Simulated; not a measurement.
Inside a calculation: six-band k.p model of the valence band of a wurtzite crystal. Values are carried at full precision from step to step, so a last printed digit may differ when a step is redone from the rounded ones.

At k = 0: E1 = D1c + D2c + Te + Le (pure HH); E2, E3 = Le + u +/- sqrt(u^2 + 2 D3c^2), u = (D1c - D2c + Te)/2, D1c = Dcr, D2c = D3c = Dso/3. The weight of LH in state 2 is fL = (E2 - Le)^2/((E2 - Le)^2 + 2 D3c^2). Relative strengths of transitions to the conduction band: for E perpendicular to c (TE) 1/2, fL/2, (1 - fL)/2; for E along c (TM) 0, 1 - fL, fL, with one momentum element for both directions.

Constants: hc = 1239.841984 eV nm; hbar^2/2m0 = 3.80998211 eV angstrom^2.

Parameters, chosen for this exercise (near those of GaN; the results hold for these values, not for the real material): Dcr = 0.0183 eV (crystal-field splitting); Dso = 0.0178 eV (spin-orbit splitting); e_par = -0.0157 (exx = eyy of a c-plane layer); D1 = -3.56 eV; D2 = 4.3 eV; D3 = 8.07 eV; D4 = -3.92 eV; C13 = 102 GPa; C33 = 409 GPa; Eg = 3.496 eV (direct gap at Gamma from the top of the unstrained valence band); a1 = -4.95 eV (gap potential along c); a2 = -11.34 eV (gap potential in the plane); A1 = -7.2; A2 = -0.42; A3 = 6.59; A4 = -3.55; A5 = -3.5; A6 = -4.96; kt = 0.039 1/angstrom (in-plane wave vector); kz = 0.085 1/angstrom (wave vector along c); kmax = 0.08 1/angstrom (end of the path).

## Edges without strain

Set Le = Te = 0.

E1, E2, E3 without strain (eV): 0.0242  0.0166  -0.0042

fL = 0.7966

edges from the top (eV): 0.0000  -0.0076  -0.0285

The top is state 1 (HH), TE light alone.

## Strain terms

Strain of a c-plane layer: exx = eyy = e_par, ezz = -2 (C13/C33) e_par; Le = D1 ezz + D2 (exx + eyy), Te = D3 ezz + D4 (exx + eyy).

Form ezz, Le and Te.

ezz = 0.007831
Le (strain shift of all three valence states) = -0.16290 eV
Te (further shift of HH and LH) = 0.18628 eV

## Edges and polarisation under strain

Use Le and Te.

E1, E2, E3 under strain (eV): 0.0476  0.0361  -0.1633

fL = 0.9982

Relative strengths:

| state | TE | TM |
|---|---|---|
| 1 | 0.500 | 0.000 |
| 2 | 0.499 | 0.002 |
| 3 | 0.001 | 0.998 |

The top is state 1 (HH), TE light alone; the next state lies 11.5 meV lower.

## Transition energies

Conduction edge: Ec = (top of the unstrained valence band) + Eg + (a1 + D1) ezz + (a2 + D2)(exx + eyy).

Ec minus each strained valence edge (state 1 is HH, states 2 and 3 are mixtures of LH and CH); wavelength hc/E of the lowest.

Ec = 3.6746 eV

transitions to states 1, 2, 3 (eV): 3.6270  3.6385  3.8379

wavelength = 341.8 nm

Strain moves the lowest transition by +131 meV.

## The block at one k

Block form of the six-band Hamiltonian (electron energies, z along c, kt the in-plane wave vector, c0 = hbar^2/2m0): H = [[F, K, -iW], [K, G, D - iW], [iW, D + iW, L]] in the basis HH, LH, CH; the other block is its conjugate and has the same levels. F = D1c + D2c + L + T, G = D1c - D2c + L + T, D = sqrt(2) D3c, with D1c = Dcr, D2c = D3c = Dso/3; L = c0 (A1 kz^2 + A2 kt^2) + Le, T = c0 (A3 kz^2 + A4 kt^2) + Te, K = c0 A5 kt^2, W = c0 A6 kt kz. The zero of energy is the CH state without spin-orbit coupling and strain; the term linear in k is left out.

Fill in the matrix.

H(k) (eV), lower triangle (Hermitian):
```
          HH              LH       CH
HH    0.0078
LH   -0.0203         -0.0040
CH  -0.0626i  0.0084-0.0626i  -0.3635
```

## Levels and weights

H is one of the two 3 x 3 blocks into which the six-band matrix falls, in the basis HH, LH, CH of the unmixed zone-centre states. Diagonalise it.

levels from the top (eV): 0.0239  0.0015  -0.3851

weights:
```
      top  second  third
HH  0.745   0.229  0.027
LH  0.251   0.720  0.029
CH  0.004   0.051  0.944
```

## Bands in the plane and along c

Six points from 0 to kmax each way.

Levels (eV):

| \|k\| (1/angstrom) | top, in plane | second | third | top, along c | second, along c | third, along c |
|---|---|---|---|---|---|---|
| 0.000 | 0.0476 | 0.0361 | -0.1633 | 0.0476 | 0.0361 | -0.1633 |
| 0.016 | 0.0447 | 0.0313 | -0.1637 | 0.0470 | 0.0355 | -0.1703 |
| 0.032 | 0.0412 | 0.0116 | -0.1649 | 0.0452 | 0.0337 | -0.1913 |
| 0.048 | 0.0383 | -0.0242 | -0.1670 | 0.0423 | 0.0307 | -0.2264 |
| 0.064 | 0.0348 | -0.0748 | -0.1700 | 0.0381 | 0.0265 | -0.2755 |
| 0.080 | 0.0306 | -0.1396 | -0.1744 | 0.0327 | 0.0211 | -0.3387 |

Along c the HH state has the mass -1/(A1 + A3) = 1.64 and the CH state -1/A1 = 0.139; in the plane, far from the edge, the masses tend to -1/(A2 + A4 - A5) = 2.13, -1/(A2 + A4 + A5) = 0.134 and -1/A2 = 2.38.

## Checks

- Closed-form edges against the diagonalisation at k = 0: they agree to 1e-10 or better.

A small program: `OMP_NUM_THREADS=1 python calculate.py 1050419 1050420 out.jsonl`; about 0.01 s, one thread, shared Intel(R) Xeon(R) Processor @ 2.30GHz.
